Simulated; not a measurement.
Inside a calculation. Model: a single thermoelectric leg as a cooler, constant properties.

A small program, `OMP_NUM_THREADS=1 python calculate.py 2800021 2800022 out.jsonl`; Intel Xeon 2.30GHz, shared host, one thread, about 0.01 s. Printed values are rounded.

One leg between Th and Tc = Th - dT, with R = (l/sg + 2 rc)/A and K = ka A/l. Half of the Joule heat, contacts included, reaches each end.

Values chosen for this exercise: size of the Seebeck coefficient S = 195 uV/K; electrical conductivity sg = 700 S/cm; thermal conductivity ka = 2.69 W/(m K); leg length l = 1.6 mm; leg area A = 1.4 mm^2; hot-side temperature Th = 325 K; resistivity of each of the two contacts rc = 8e-6 ohm cm^2; temperature difference dT = 18 K.

## Resistance, conductance and the largest temperature difference

Z = S^2/(R K); the lowest cold side is Tc,min = (sqrt(1 + 2 Z Th) - 1)/Z, so dT,max = Z Tc,min^2/2.

R = 17.4694 mohm
K = 2.35375 mW/K
Z = 0.924765 x 1e-3 1/K
Z Th = 0.300549
dT,max = 38.0679 K

## The two working points

Z = S^2/(R K); the lowest cold side is Tc,min = (sqrt(1 + 2 Z Th) - 1)/Z, so dT,max = Z Tc,min^2/2. Qc = S Tc I - I^2 R/2 - K dT, power W = S dT I + I^2 R, COP = Qc/W. Qc is largest at I_q = S Tc/R, and COP at I_c = S dT/(R (Mz - 1)), Mz = sqrt(1 + Z (Th + Tc)/2), where COP = (Tc/dT)(Mz - Th/Tc)/(Mz + 1).

I_q = 3.42685 A
Qc at I_q = 60.2067 mW
COP at I_q = 0.277225
I_c = 1.46915 A
Qc at I_c = 26.7303 mW
COP at I_c = 0.623624

The best COP is 3.66 % of the Carnot value Tc/dT, and it costs 55.6 % of the largest cooling power.

The run behind this needed under 0.01 s of wall time on one thread of Intel Xeon at 2.3 GHz. The machine was shared with other jobs.
